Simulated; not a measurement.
# Scattering rates of a carrier in a spherical band by Fermi's golden rule, step by step

A worked calculation. Computed by a small Python program that keeps every step. Command: `OMP_NUM_THREADS=1 python calculate.py 3013463 3013464 out.jsonl scatter walk`. One thread of a shared host (Intel(R) Xeon(R) Processor @ 2.30GHz), about 0.01 s of CPU time with the checks. Intermediate numbers are printed to about 5 digits and carried at full precision; extremes and crossings named in words are read from the listed rows.

For isotropic or elastic processes the rate listed is the momentum relaxation rate; for polar optical scattering the out-scattering rate W and the momentum rate W (1 - (k'/k) <cos>) differ. Transfer to upper valleys is left out, so total rates above their minima (about 0.3 eV in GaAs) are too low.

Inputs (values chosen for the exercise, modelled on ZnO): effective mass m = 0.259 m_0; static permittivity eps_s = 8.1; high-frequency permittivity eps_inf = 3.7; density rho = 5610 kg/m^3; sound velocity v_l = 6560 m/s; acoustic deformation potential D_A = 8.5 eV; optical phonon energy hbar w = 71 meV; piezoelectric coupling K = 0.22; ionised impurity density N_I = 2.3e+15 1/cm^3; temperature T = 300 K; carrier energy E = 98 meV; alloy fraction x = 0.18; alloy potential U = 1.4 eV; equivalent cubic lattice constant a = 4.6 angstrom.

Crystal: polar. Band: parabolic. Impurity formula: Brooks-Herring. Further scattering: alloy.

Constants: m_0 = 9.1093837015e-31 kg; e = 1.602176634e-19 C; hbar = 1.054571817e-34 J s; k_B = 8.617333262e-05 eV/K; eps_0 = 8.8541878128e-12 F/m; k_B = 1.380649e-23 J/K; hbar = 6.582119569e-16 eV s.

## The band at energy E

Parabolic band: E = hbar^2 k^2/(2 m), speed v = hbar k/m, states per spin, volume and energy g(E) = m k/(2 pi^2 hbar^2). Masses are multiplied by m_0 and all formulas are in SI units.

wave number k = 0.81621 1/nm

speed v = 3.6483e+05 m/s

g(E) = 1.4055e+20 1/(eV cm^3)

## Phonon occupation and screening length

Phonon occupation N_q = 1/(exp(hbar w/(k_B T)) - 1). Debye screening by free carriers of density N_I: L_s = sqrt(eps_s eps_0 k_B T/(e^2 N_I)).

N_q = 0.068557

screening length L_s = 70.932 nm

Above the threshold emission is favoured over absorption by (N_q + 1)/N_q = exp(hbar w/k_B T) = 15.6, apart from the density of final states.

## Acoustic phonons

Acoustic deformation potential (elastic, equipartition, absorption and emission together): 1/tau = 2 pi k_B T D_A^2 g(E)/(hbar rho v_l^2).

acoustic rate = 1.6630e+12 1/s

## Polar optical phonons

Polar optical, unscreened: W = e^2 w (1/eps_inf - 1/eps_s) m (1 + 2 alpha E') ln|(k + k')/(k - k')| / (4 pi eps_0 hbar^2 k), times N_q for absorption (E' = E + hbar w) and N_q + 1 for emission (E' = E - hbar w > 0), with alpha = 0 for a parabolic band; mean cosine of the angle <cos> = (k^2 + k'^2)/(2 k k') - 1/ln|(k + k')/(k - k')|. Momentum rate of a polar process: W (1 - (k'/k) <cos>).

Polar optical processes at E:
```
process                W (1/s)    <cos>  momentum rate (1/s)
optical absorption  1.3018e+13  0.53724           3.8338e+12
optical emission    1.1833e+14  0.35749           9.6128e+13
```

The 1/q^2 coupling favours forward scattering: for absorption <cos> = 0.54 and the momentum rate is 0.29 times W.

## Ionised impurities

Singly charged impurities, momentum relaxation: 1/tau = N_I e^4 m (1 + 2 alpha E) Phi/(8 pi (eps_s eps_0)^2 hbar^3 k^3), with alpha = 0 for a parabolic band. Brooks-Herring: Phi = ln(1 + b) - b/(1 + b), b = 4 k^2 L_s^2.

b = 13408

ionised-impurity rate = 3.6883e+10 1/s

## All rates at E

Piezoelectric (elastic, unscreened, momentum relaxation): 1/tau = e^2 K^2 k_B T m (1 + 2 alpha E)/(2 pi eps_s eps_0 hbar^3 k), with alpha = 0 for a parabolic band. Alloy disorder: 1/tau = (2 pi/hbar) Omega x (1 - x) U^2 g(E), Omega = a^3/4 (other conventions for Omega rescale U). Rates add: 1/tau_m is the sum, and the mean free path is v tau_m.

Momentum relaxation rates:
```
process             rate (1/s)  share (%)
acoustic            1.6630e+12     1.4598
optical absorption  3.8338e+12     3.3653
optical emission    9.6128e+13     84.381
piezoelectric       2.8146e+12     2.4707
ionised impurity    3.6883e+10   0.032376
alloy               9.4447e+12     8.2906
```

momentum relaxation time tau_m = 8.7780 fs

mean free path = 3.2025 nm

The largest rate is optical emission (84 %), then alloy (8 %). Caution: hbar/tau is more than half the carrier energy, so the golden rule and a sharp energy lose their meaning.

## Rates against energy

The formulas are those given above.

Momentum relaxation rates (1e12/s) and the total time:
```
E (meV)  acoustic  optical absorption  optical emission  piezoelectric  ionised impurity   alloy  tau_m (fs)
7.1        0.4476              4.9539             0.000         10.457        1.3080e+00   2.542      50.740
18.0       0.7127              4.7567             0.000          6.567        3.7522e-01   4.048      60.754
36.0       1.0080              4.4832             0.000          4.644        1.4615e-01   5.724      62.479
64.0       1.3439              4.1471             0.000          3.483        6.6386e-02   7.632      59.978
78.0       1.4837              4.0080            66.071          3.155        5.0549e-02   8.426      12.020
110.0      1.7619              3.7406            99.442          2.657        3.1437e-02  10.006       8.501
160.0      2.1250              3.4194            93.183          2.203        1.8699e-02  12.068       8.848
250.0      2.6562              3.0132            76.178          1.762        1.0049e-02  15.085      10.131
430.0      3.4836              2.5170            56.658          1.344        4.7108e-03  19.784      11.934
710.0      4.4763              2.0848            42.620          1.046        2.3318e-03  25.422      13.219
```

The largest rate is piezoelectric from 7.10 to 18.0, alloy from 36.0 to 64.0, optical emission from 78.0 to 710 meV. Crossing hbar w = 71 meV opens emission: tau_m goes from 60.0 to 12.0 fs between the two rows around it. The impurity rate goes between the last rows as E^-1.40, against the E^(-3/2) of unscreened Rutherford scattering; the acoustic rate follows g(E) and grows by a factor 10.0 over the table. At 7.1, 18, 78, 110 meV hbar/tau exceeds E/2, so the golden rule loses its meaning there.

Checks made by the program: mean cosine against numerical integration over the angle (relative difference below 1e-10); Brooks-Herring rate against the angular integral of the screened Coulomb matrix element (relative difference below 1e-10).
